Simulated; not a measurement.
Worked calculation: formation energy of a charged point defect from supercell energies. Computed by a small Python program that keeps every step. Command: `OMP_NUM_THREADS=1 python calculate.py 3031415 3031416 out.jsonl formation walk`. One thread of a shared host (Intel(R) Xeon(R) Processor @ 2.30GHz), about 0.01 s of CPU time with the checks. Intermediate numbers are printed to about 7 digits and carried at full precision; extremes and crossings named in words are read from the listed rows.

The host is a compound AB. Making the defect adds n_A = -1, n_B = 0 atoms to the cell. All total energies are inputs. E_F is counted from the valence-band maximum (VBM); x = 0 is A-rich and x = 1 B-rich growth.

Inputs (values chosen for the exercise, with gap and screening modelled on InP): gap E_g = 1.35 eV; E_VBM of the host cell = 6.56 eV; potential alignment dV = -0.13 eV; dielectric constant eps = 12.4; cell length L = 9.77 angstrom; mu_A of the pure element = -5.848 eV; formation enthalpy dH of AB = -0.772 eV; growth condition x = 0.12; Fermi level E_F = 0.556 eV; temperature T = 600 K; site density N_s = 3.3e+22 cm^-3.

Defect: vacancy of A. Supercell lattice: fcc.

charge states q: [0, -1, -2, -3]

E(defect, q) - E(host), in the order of q (eV): [9.574, 16.434, 23.122, 29.829]

Constants: e^2/(4 pi eps_0) = 14.39964548 eV angstrom; k_B = 8.617333262e-05 eV/K.

## Chemical potentials

dmu_A = x dH and dmu_B = (1 - x) dH, so that dmu_A + dmu_B = dH; mu = mu(element) + dmu. The reservoir term is sum n_i mu_i.

dmu_A = -0.09264 eV

dmu_B = -0.67936 eV

sum n_i mu_i = 5.94064 eV

## Image-charge corrections

Image-charge correction of a point charge in a neutralising background: E_corr = q^2 alpha e^2/(4 pi eps_0) / (2 eps L), alpha = 2.888282 for a fcc array with L the cube root of the volume.

E_corr (eV): (q=0) 0.000000, (q=-1) 0.171651, (q=-2) 0.686602, (q=-3) 1.544855

Caution: the largest image-charge correction in these energies, q^2 alpha e^2/(8 pi eps_0 eps L) with alpha = 2.888282, exceeds a quarter of the gap; the point-charge term alone is then a rough estimate, usually too large for a charge that is spread out.

## Formation energies at E_F = 0

E_f(q, E_F) = [E(defect, q) - E(host)] - sum n_i mu_i + q (E_VBM + dV + E_F) + E_corr(q).

E_f(q, 0) (eV): (q=0) 3.633360, (q=-1) 4.235011, (q=-2) 5.007962, (q=-3) 6.143215

## Transition levels and the lower envelope

eps(q/q') = [E_f(q', 0) - E_f(q, 0)]/(q - q'). U of state q is eps(q/q-1) - eps(q+1/q). The stable state at each E_F is the lowest line E_f(q, 0) + q E_F.

One-electron levels above the VBM (eV):
```
level      energy  U of the state between this level and the next
(0/-1)   0.601651                                       0.1713011
(-1/-2)  0.772952                                       0.3623011
(-2/-3)  1.135253                                               -
```

Stable states:
```
q   from E_F (eV)  to E_F (eV)
0        0.000000     0.601651
-1       0.601651     0.772952
-2       0.772952     1.135253
-3       1.135253     1.350000
```

Stable in the gap, from the VBM up: 0, -1, -2, -3.

## The first and the last level

eps(q/q-1) = E_f(q - 1, 0) - E_f(q, 0).

level (0/-1) = 0.6016505 eV

level (-2/-3) = 1.135253 eV

## Concentrations at the given E_F and T

E_f(q, E_F) = E_f(q, 0) + q E_F. c_q = N_s exp(-E_f(q, E_F)/k_B T), with all degeneracy factors one and no vibrational entropy.

Charge states:
```
q   E_f (eV)   c_q (cm^-3)         share
0   3.633360  9.991557e-09  7.043247e-01
-1  3.679011  4.132240e-09  2.912898e-01
-2  3.895962  6.221175e-11  4.385430e-03
-3  4.475215  8.479384e-16  5.977286e-08
```

lowest formation energy = 3.63336 eV

total concentration = 1.418601e-08 cm^-3

mean charge = -0.3000609 e

State 0 holds 70.4 % of the defects.

## Fermi level and growth conditions

Each entry is the lowest E_f over q.

Lowest formation energy (eV):
```
E_F (eV)  stable q  A-rich, x = 0   x = 0.5  B-rich, x = 1
0.000            0       3.726000  3.340000       2.954000
0.169            0       3.726000  3.340000       2.954000
0.338            0       3.726000  3.340000       2.954000
0.506            0       3.726000  3.340000       2.954000
0.675           -1       3.652651  3.266651       2.880651
0.844           -2       3.412602  3.026602       2.640602
1.013           -2       3.074602  2.688602       2.302602
1.181           -3       2.692855  2.306855       1.920855
1.350           -3       2.185855  1.799855       1.413855
```

Going from A-rich to B-rich growth shifts every line by -0.772 eV and moves no transition level. The slope of the envelope is the stable charge, so E_f is highest in the rows from E_F = 0 to 0.506 eV, where the neutral state is stable: the defect forms most easily in n-type material.

## What the corrections do to the levels

Levels eps(q/q-1) with the terms q dV and E_corr left out or kept.

Levels above the VBM (eV):
```
level          raw  with alignment  with image charge  with both
(0/-1)   0.3000000       0.4300000           0.471651   0.601651
(-1/-2)  0.1280000       0.2580000           0.642952   0.772952
(-2/-3)  0.1470000       0.2770000           1.005253   1.135253
```

Alignment moves every level by -dV = +0.130 eV. The image term moves eps(q/q-1) by (1 - 2q) E_corr(1): (0/-1) by +0.172, (-1/-2) by +0.515, (-2/-3) by +0.858 eV, donor levels down and acceptor levels up. It adds 2 E_corr(1) = 0.343 eV to every U, which turns an apparent negative U of the raw energies into a positive one.

Checks made by the program: envelope against a direct minimum on a grid (relative difference below 1e-10).
